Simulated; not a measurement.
# From duration tau back to implant dose Q

Model: transient enhanced diffusion after implantation: plus-n interstitials, dissolving clusters and loss to the surface. Computed by a small Python program. Command: `OMP_NUM_THREADS=1 python calculate.py 3013319 3013320 out.jsonl ted inv`. One thread of a shared host (Intel(R) Xeon(R) Processor @ 2.30GHz), about 0.01 s of CPU time with the checks.

The implant leaves n Q interstitials in clusters at depth R_p. While clusters last they hold the free interstitials at a supersaturation S = C_I/C_I*; interstitials drain to the surface, and the part f_I of the dopant diffusion that uses interstitials speeds up in proportion to S.

Inputs (values chosen for the exercise, modelled on arsenic in silicon):
```
quantity                                   value      unit
dopant prefactor D0                         8.09    cm^2/s
dopant activation energy E                  4.02        eV
interstitial share f_I of the diffusion      0.4         -
prefactor of D_I C_I*                    9.6e+25  1/(cm s)
activation energy of D_I C_I*                  5        eV
prefactor S0 of the supersaturation      8.4e-05         -
energy E_S of the supersaturation           1.55        eV
interstitials kept per ion n                   1         -
depth of the damage R_p                       67        nm
surface recombination length L_s              25        nm
anneal (peak) temperature T                  825         C
```

Anneal: spike.

Constants: k_B = 8.617333262e-05 eV/K.

Method:
- D* = D0 exp(-E/(k_B T)); D_I C_I* = P0 exp(-E_I/(k_B T)); S = 1 + S0 exp(E_S/(k_B T)); flux to the surface J = D_I C_I* (S - 1)/(R_p + L_s); D/D* = f_I S + (1 - f_I)/S, taking vacancies as depleted to 1/S. 1 nm = 1e-7 cm.
- Temperatures in kelvin are T(C) + 273.15.
- The clusters last tau = n Q/J. If they dissolve fully at this T, the extra budget is (D/D* - 1) D* tau.

Question. A run gave the result below. Find the implant dose Q, known to lie between 3.6e+13 and 9.8e+13 1/cm^2.

duration tau = 492.0212 s

Answer.

Each step takes the trial c = (a f_b - b f_a)/(f_b - f_a), f being the result less the target and a, b, c the logarithms of the listed values; c replaces end b, the old b replaces a if the sign of f changed, and otherwise f_a is halved.

Scan of the range:
```
implant dose Q (1/cm^2)  duration tau (s)
3.60e+13                          279.734
4.25e+13                          330.242
5.03e+13                          390.851
5.94e+13                          461.561
7.02e+13                          545.482
8.29e+13                          644.165
9.80e+13                          761.498
```

False position (Illinois rule, in the logarithm of the input) inside the bracket:
```
step        end a        end b        trial  duration tau (s)
1     5.94000e+13  7.02000e+13  6.31131e+13           490.414
2     7.02000e+13  6.31131e+13  6.33095e+13           491.940
3     7.02000e+13  6.33095e+13  6.33294e+13           492.094
4     6.33095e+13  6.33294e+13  6.33200e+13           492.021
5     6.33294e+13  6.33200e+13  6.33200e+13           492.021
```

Duration tau rises at every point of a 13-point scan of the range (every second point is shown), so one value fits; it is bracketed by 5.94e13 and 7.02e13. The scan shows a pure power law with exponent 1.000, so scaling from any one row also gives the answer directly. Answer: implant dose Q = 6.332e13 1/cm^2.
